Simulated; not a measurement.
Competing polymorphs of an oxide film: bulk, surface, grain-boundary, dopant and field terms: one step, computed by a small program. Command: `OMP_NUM_THREADS=1 python calculate.py 3016278 3016279 out.jsonl polymorph walk`. One thread of a shared host (Intel(R) Xeon(R) Processor @ 2.30GHz), about 0.01 s of CPU time with the checks.

Phases: monoclinic m (reference), polar orthorhombic o, tetragonal t. Free energies per formula unit (f.u.); 1 J/m^2 x angstrom^3/nm = 6.241509 meV.

Problem. Crossing points. With G = b + gamma Omega A (b the bulk free energy per formula unit, A the area per volume), two phases i, j cross at A_ij = (b_j - b_i)/(Omega (gamma_i - gamma_j)); o has a window only if A_mo < A_ot.

Inputs (values chosen for the exercise, of the order of those of hafnia and zirconia):
```
quantity                       value        unit
surface energy of m             3.26       J/m^2
surface energy of o             2.93       J/m^2
surface energy of t             2.75       J/m^2
volume per formula unit Omega   33.5  angstrom^3
temperature T                    300           K
```

b (meV/f.u.): m 0.00, o 64.19, t 123.30

Give: A_mo; A_ot; A_mt.

Solution.

A_mo = 0.93029 1/nm

A_ot = 1.5706 1/nm

A_mt = 1.1563 1/nm

o is lowest for A between 0.930 and 1.571 1/nm, m below and t above.
